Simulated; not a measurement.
# Inputs raised by 5 %, one at a time

Model: charge neutrality of a doped semiconductor with incomplete ionisation. Computed by a small Python program. Command: `OMP_NUM_THREADS=1 python calculate.py 3009643 3009644 out.jsonl dopant sens`. One thread of a shared host (Intel(R) Xeon(R) Processor @ 2.30GHz), about 0.06 s of CPU time with the checks.

Energies are counted from the top of the valence band; E_D is measured down from the conduction band and E_A up from the valence band.

Inputs (values chosen for the exercise, modelled on ZnSe): gap at 0 K E_g0 = 2.8 eV; Varshni alpha = 0.000747 eV/K; Varshni beta = 297 K; electron mass m_e = 0.153 m_0; valleys M_c = 1; hole mass m_h = 0.75 m_0; donor density N_D = 2e+16 cm^-3; acceptor density N_A = 1e+17 cm^-3; donor depth E_D = 0.0268 eV; acceptor depth E_A = 0.108 eV; donor degeneracy g_D = 2; acceptor degeneracy g_A = 4; temperature T = 600 K; iteration cap = 60.

Doping: p-type, compensated. Statistics of the bands: Boltzmann. Solver: bisection. Start of Newton steps: intrinsic level E_i.

Constants: m_0 = 9.1093837015e-31 kg; k_B = 1.380649e-23 J/K; h = 6.62607015e-34 J s; k_B = 8.617333262e-05 eV/K.

Method:
- E_g = E_g0 - alpha T^2/(T + beta).
- N_c = 2 M_c (2 pi m_e k_B T/h^2)^(3/2) and N_v = 2 (2 pi m_h k_B T/h^2)^(3/2), masses in units of m_0.
- n_i = sqrt(N_c N_v) exp(-E_g/(2 k_B T)); E_i = E_g/2 + (k_B T/2) ln(N_v/N_c).
- n = N_c exp((E_F - E_g)/k_B T), p = N_v exp(-E_F/k_B T).
- N_D+ = N_D/(1 + g_D exp((E_F - E_g + E_D)/k_B T)).
- N_A- = N_A/(1 + g_A exp((E_A - E_F)/k_B T)).
- Neutrality: p + N_D+ = n + N_A-; the log ratio is ln[(p + N_D+)/(n + N_A-)].
- Bisection of the log ratio between E = -0.3 and E_g + 0.3 eV; stop when |log ratio| < 1e-9.

Runs; columns: (1) input moved; (2) from; (3) to; (4) majority density p (cm^-3); (5) distance of E_F from the majority band edge (eV); (6) minority density n (cm^-3); (7) intrinsic density n_i (cm^-3):
```
(1)                              (2)       (3)         (4)      (5)     (6)         (7)
base run                           -         -  7.5007e+16  0.33199   2.606  4.4213e+08
acceptor density N_A (cm^-3)   1e+17  1.05e+17  7.9462e+16  0.32901   2.460  4.4213e+08
donor depth E_D (eV)          0.0268   0.02814  7.5007e+16  0.33199   2.606  4.4213e+08
acceptor depth E_A (eV)        0.108    0.1134  7.4521e+16  0.33233   2.623  4.4213e+08
electron mass m_e (m_0)        0.153   0.16065  7.5007e+16  0.33199   2.804  4.5861e+08
hole mass m_h (m_0)             0.75    0.7875  7.5324e+16  0.33556   2.792  4.5861e+08
temperature T (K)                600       630  7.5726e+16  0.35205  43.223  1.8092e+09
gap at 0 K E_g0 (eV)             2.8      2.94  7.5007e+16  0.33199   0.174  1.1418e+08
```

Exponents ln(y'/y) / ln(x'/x):
```
input                 majority density p  distance of E_F from the majority band edge  minority density n  intrinsic density n_i
acceptor density N_A               1.183                                       -0.185              -1.183                  0.000
donor depth E_D                    0.000                                        0.000               0.000                  0.000
acceptor depth E_A                -0.133                                        0.021               0.133                  0.000
electron mass m_e                  0.000                                        0.000               1.500                  0.750
hole mass m_h                      0.086                                        0.219               1.414                  0.750
temperature T                      0.196                                        1.202              57.563                 28.879
gap at 0 K E_g0                    0.000                                        0.000             -55.497                -27.749
```

Among the inputs moved here: majority density p answers most in size to acceptor density N_A (exponent +1.183), next to temperature T (+0.196); its exponent is below 0.0005 for donor depth E_D, electron mass m_e, gap at 0 K E_g0. Distance of E_F from the majority band edge answers most in size to temperature T (exponent +1.202), next to hole mass m_h (+0.219); its exponent is below 0.0005 for donor depth E_D, electron mass m_e, gap at 0 K E_g0. Minority density n answers most in size to temperature T (exponent +57.563), next to gap at 0 K E_g0 (-55.497); its exponent is below 0.0005 for donor depth E_D. intrinsic density n_i answers most in size to temperature T (exponent +28.879), next to gap at 0 K E_g0 (-27.749); its exponent is below 0.0005 for acceptor density N_A, donor depth E_D, acceptor depth E_A. Its exponent +0.750 in electron mass m_e: n_i goes as (m_e m_h)^(3/4). Its exponent +0.750 in hole mass m_h: n_i goes as (m_e m_h)^(3/4).
